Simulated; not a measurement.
Mobility limited by charged threading dislocations: one step, computed by a small program.

Parallel lines trap electrons, one site every c, and the current flows across them. Donors are taken as fully ionised and statistics as non-degenerate; SI units, mass times m_0.

Problem. Line charge and screening. The filling is f = f_0; Read radius R = sqrt(f/(pi c N)). Free electrons n = N - f N_dis/c; screening length lambda = sqrt(eps eps_0 k_B T/(e^2 n)).

Inputs (values chosen for the exercise, modelled on ZnO):

| quantity | value | unit |
|---|---|---|
| permittivity eps | 8.1 | - |
| site spacing c along the line | 5.2 | angstrom |
| largest filling f_0 | 1 | - |
| acceptor level E_t below the band edge | 0.9 | eV |
| dislocation density N_dis | 4e+07 | 1/cm^2 |
| donor density N | 6e+16 | 1/cm^3 |
| temperature T | 100 | K |

Band: parabolic. Filling of the line: given.

Constants: eps_0 = 8.8541878128e-12 F/m; k_B = 1.380649e-23 J/K; e = 1.602176634e-19 C.

Give: filling f; Read radius R; free electrons n; screening length lambda; share of electrons trapped.

Solution.

filling f = 1

Read radius R = 101.0 nm

free electrons n = 5.923e+16 1/cm^3

screening length lambda = 8.070 nm

share of electrons trapped = 1.282 %

The depleted cylinders cover 1.3 % of the area; the mean distance between lines is 1580 nm. Caution: the potential of a line filled this far exceeds the acceptor depth E_t = 0.9 eV, so its own charge would keep f lower. Caution: the Read radius sqrt(f/(pi c N)) exceeds three screening lengths: the line potential is not weak, and the Born approximation overstates the scattering, possibly several times.
